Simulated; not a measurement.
# Leakage currents through a thin dielectric, step by step

A worked calculation. Computed by a small Python program that keeps every step. Command: `OMP_NUM_THREADS=1 python calculate.py 3001164 3001165 out.jsonl leak walk`. One thread of a shared host (Intel(R) Xeon(R) Processor @ 2.30GHz), about 0.01 s of CPU time with the checks. Intermediate numbers are printed to about 7 digits and carried at full precision; extremes and crossings named in words are read from the listed rows.

Electrons leave an electrode with Fermi energy E_F above its band bottom; barriers are counted from the Fermi level, and both electrodes are alike.

Inputs (values chosen for the exercise, modelled on HfO2): barrier height phi_B = 1.72 eV; tunnelling mass m = 0.2 m_0; static permittivity k = 22.2; optical permittivity k_o = 3.91; trap depth phi_t = 1 eV; Poole-Frenkel prefactor sigma_0 = 0.0062 S/cm; thickness t = 4.2 nm; electrode Fermi energy E_F = 4.8 eV; electrode mass m_e = 0.5 m_0; voltage V = 1.6 V; temperature T = 300 K.

Stack: single layer.

Constants: m_0 = 9.1093837015e-31 kg; e = 1.602176634e-19 C; hbar = 1.054571817e-34 J s; k_B = 8.617333262e-05 eV/K; k_B = 1.380649e-23 J/K; eps_0 = 8.8541878128e-12 F/m; h = 6.62607015e-34 J s.

## Fields

Field F = V/t; equivalent oxide thickness 3.9 t/k.

field F = 3.809524 MV/cm

equivalent oxide thickness = 0.7378378 nm

## Transmission at the Fermi level

WKB: a layer of mass m, field F and barrier b(x) = b_0 - e F x gives the exponent (4 sqrt(2 m)/(3 hbar e F)) [b_0^(3/2) - max(b_0 - e F t, 0)^(3/2)] for b_0 > 0; b_0 = barrier - (E - E_F); the transmission is D(E) = exp(-sum of exponents), without image force.

exponent of the dielectric = 17.75564

transmission D(E_F) = 1.944565e-08

At E_F the barrier of the dielectric is trapezoidal (direct tunnelling).

## Tunnel current

Tsu-Esaki: J = (e m_e k_B T/(2 pi^2 hbar^3)) int D(E) ln[(1 + exp((E_F - E)/k_B T))/(1 + exp((E_F - eV - E)/k_B T))] dE over the normal energy E (its change with the mass at an interface is neglected) from max(0, E_F - 3 eV) to E_F + largest barrier, by 100 Gauss-Legendre points in each part, split at E_F - 0.3 eV (if inside the range) and E_F + 8 k_B T. The mean energy weights E - E_F by the integrand.

tunnel current density = 1.677208 A/cm^2

mean energy of the current above E_F = -0.1880434 eV

The current flows close to or below E_F.

## Thermal currents

Schottky emission J = A T^2 exp(-(phi_B - sqrt(e^3 F/(4 pi k_o eps_0)))/k_B T), A = 4 pi e m k_B^2/h^3 with the tunnelling mass; Poole-Frenkel J = sigma_0 F exp(-(phi_t - sqrt(e^3 F/(pi k_o eps_0)))/k_B T); both use the field F of the dielectric.

Schottky lowering = 0.3745613 eV

Poole-Frenkel lowering = 0.7491225 eV

Schottky current density = 5.403863e-17 A/cm^2

Poole-Frenkel current density = 1.441141 A/cm^2

The Poole-Frenkel lowering is twice the Schottky one, because the charge of a trap is fixed while an image charge moves with the electron.

## Which mechanism rules?

The formulas are those given above.

Current densities (A/cm^2):
```
V (V)  F (MV/cm)    tunnelling      Schottky  Poole-Frenkel
0.32    0.761905  5.316547e-03  1.796294e-20   3.184805e-08
0.56    1.333333  1.431877e-02  1.455318e-19   3.658319e-06
0.80    1.904762  3.753498e-02  7.757415e-19   1.484916e-04
1.10    2.619048  1.351748e-01  4.546686e-18   7.013913e-03
1.40    3.333333  5.643093e-01  2.119867e-17   1.940543e-01
1.60    3.809524  1.677208e+00  5.403863e-17   1.441141e+00
1.90    4.523810  1.402100e+01  1.982823e-16   2.304090e+01
2.40    5.714286  4.497753e+02  1.402421e-15   1.455947e+03
```

The largest current is tunnelling from 0.320 to 1.60, Poole-Frenkel from 1.90 to 2.40 V. Over the table tunnelling grows by 4.9 decades, Schottky by 4.9 and Poole-Frenkel by 10.7. A plot of ln(J/F) against sqrt(F) for the Poole-Frenkel column has the slope 14.85 per sqrt(MV/cm), from which k_o follows; reading it as Schottky emission would give about k_o/4.

Checks made by the program: energy integral against adaptive quadrature (relative difference 2e-08).
